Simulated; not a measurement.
Inside a calculation: virtual-crystal alloy A(1-x)B(x) in sp3s* tight binding. Values are carried at full precision from step to step, so a last printed digit may differ when a step is redone from the rounded ones.

Virtual crystal: a(x) = (1 - x) aA + x aB (Vegard); the six levels are averaged linearly; the seven couplings follow Harrison's rule, V(x) a(x)^2 = (1 - x) V_A aA^2 + x V_B aB^2. No spin-orbit coupling and no disorder. Gaps are measured from the top of the valence band at Gamma; the Delta value is the minimum on (kx,0,0) for kx from 0.5 to 1.

Values chosen for the exercise (A near a published set for GaP, B for InP; such sets place X and L only to about 0.5 eV; shifted at random, so the results belong to these values and not to a real crystal): aA = 5.449 angstrom (lattice constant of A); aB = 5.874 angstrom (of B); pA = (-8.115, 1.123, -2.196, 4.107, 8.536, 7.166, -7.458, 2.159, 5.146, 4.281, 6.309, 4.668, 5.083) eV (order Esa, Epa, Esc, Epc, Exa, Exc, Vss, Vxx, Vxy, Vsapc, Vscpa, Vxapc, Vpaxc); pB = (-8.535, 0.877, -1.483, 4.063, 8.297, 7.083, -5.345, 1.882, 4.23, 2.219, 5.563, 3.45, 4.473) eV (the same for B); x = 0.72 (fraction of B).

## Parameters of the alloy

Form a(x) and the thirteen parameters.

a(x) = 5.7550 angstrom

parameters (eV): Esa -8.4174, Epa 0.9459, Esc -1.6826, Epc 4.0753, Exa 8.3639, Exc 7.1062, Vss -5.8813, Vxx 1.9536, Vxy 4.4646, Vsapc 2.7390, Vscpa 5.7564, Vxapc 3.7595, Vpaxc 4.6310

Against a plain linear average the 1/a^2 rule changes Vss by +55.4 meV and Vxy by -21.9 meV.

## Levels at Gamma

The parameters stand in the order Esa, Epa, Esc, Epc, Exa, Exc, Vss, Vxx, Vxy, Vsapc, Vscpa, Vxapc, Vpaxc. At k = 0 the s levels are the roots of [[Esa, Vss], [Vss, Esc]] and the p levels those of [[Epa, Vxx], [Vxx, Epc]]; the direct gap runs from the lower p root to the lower of the two upper roots.

s roots (eV): [-11.8271, 1.7270]

p roots (eV): [0.0076, 5.0136]

direct gap = 1.7194 eV

The lowest empty level at Gamma is s-like.

## The Hamiltonian at X

sp3s* tight binding, nearest neighbours only: anion (a) at 0, cation (c) at a/4 (1,1,1), orbitals s, px, py, pz, s* on each; k in units of 2 pi/a. With phases e_j = exp(i (pi/2) k.n_j) for n = (1,1,1), (1,-1,-1), (-1,1,-1), (-1,-1,1): g0 = (e1+e2+e3+e4)/4, g1 = (e1+e2-e3-e4)/4, g2 = (e1-e2+e3-e4)/4, g3 = (e1-e2-e3+e4)/4. The diagonal holds the levels Esa, Epa, Exa (s*) and Esc, Epc, Exc. Anion-cation block: <sa|sc> = Vss g0; <sa|xc> = Vsapc g1; <xa|sc> = -Vscpa g1; <xa|xc> = Vxx g0; <xa|yc> = <ya|xc> = Vxy g3, <xa|zc> = <za|xc> = Vxy g2, <ya|zc> = <za|yc> = Vxy g1; <s*a|xc> = Vxapc g1; <xa|s*c> = -Vpaxc g1; y and z take g2 and g3 in place of g1; s-s* and s*-s* vanish.

k = (1,0,0); parameters in the order Esa, Epa, Esc, Epc, Exa, Exc, Vss, Vxx, Vxy, Vsapc, Vscpa, Vxapc, Vpaxc.

g0, g1, g2, g3: [0.0000, 1.0000i, 0.0000, 0.0000]

H (eV), rows sa, xa, ya, za, s*a, sc, xc, yc, zc, s*c and columns alike:
```
[[-8.4174, 0, 0, 0, 0, 0, 2.7390i, 0, 0, 0],
 [0, 0.9459, 0, 0, 0, -5.7564i, 0, 0, 0, -4.6310i],
 [0, 0, 0.9459, 0, 0, 0, 0, 0, 4.4646i, 0],
 [0, 0, 0, 0.9459, 0, 0, 0, 4.4646i, 0, 0],
 [0, 0, 0, 0, 8.3639, 0, 3.7595i, 0, 0, 0],
 [0, 5.7564i, 0, 0, 0, -1.6826, 0, 0, 0, 0],
 [-2.7390i, 0, 0, 0, -3.7595i, 0, 4.0753, 0, 0, 0],
 [0, 0, 0, -4.4646i, 0, 0, 0, 4.0753, 0, 0],
 [0, 0, -4.4646i, 0, 0, 0, 0, 0, 4.0753, 0],
 [0, 4.6310i, 0, 0, 0, 0, 0, 0, 0, 7.1062]]
```

## Levels at X

Diagonalise H; four bands are filled. The top of the valence band is the lower p root at Gamma.

levels (eV): [-9.0278, -6.9157, -2.2202, -2.2202, 2.3993, 2.9470, 7.2414, 7.2414, 10.3382, 10.6504]

gap from the valence top to X = 2.3916 eV

## The three valleys

The same at Gamma, along Delta and at L.

gaps (eV): Gamma 1.7194, Delta 2.3916, L 1.9662

position of the Delta minimum = 1.000 2 pi/a

In this model the alloy is direct, with its lowest valley at Gamma and the next 247 meV above. The bowing from disorder and bond relaxation, left out here, lowers real gaps, by tenths of an eV in badly matched pairs.

## Checks

- Direct gap from the blocks against the full matrix: both 1.71942.

Run: a small program, `OMP_NUM_THREADS=1 python calculate.py 1481332 1481333 out.jsonl`; Intel(R) Xeon(R) Processor @ 2.30GHz, one thread, shared host; about 0.04 s of CPU time with all checks.
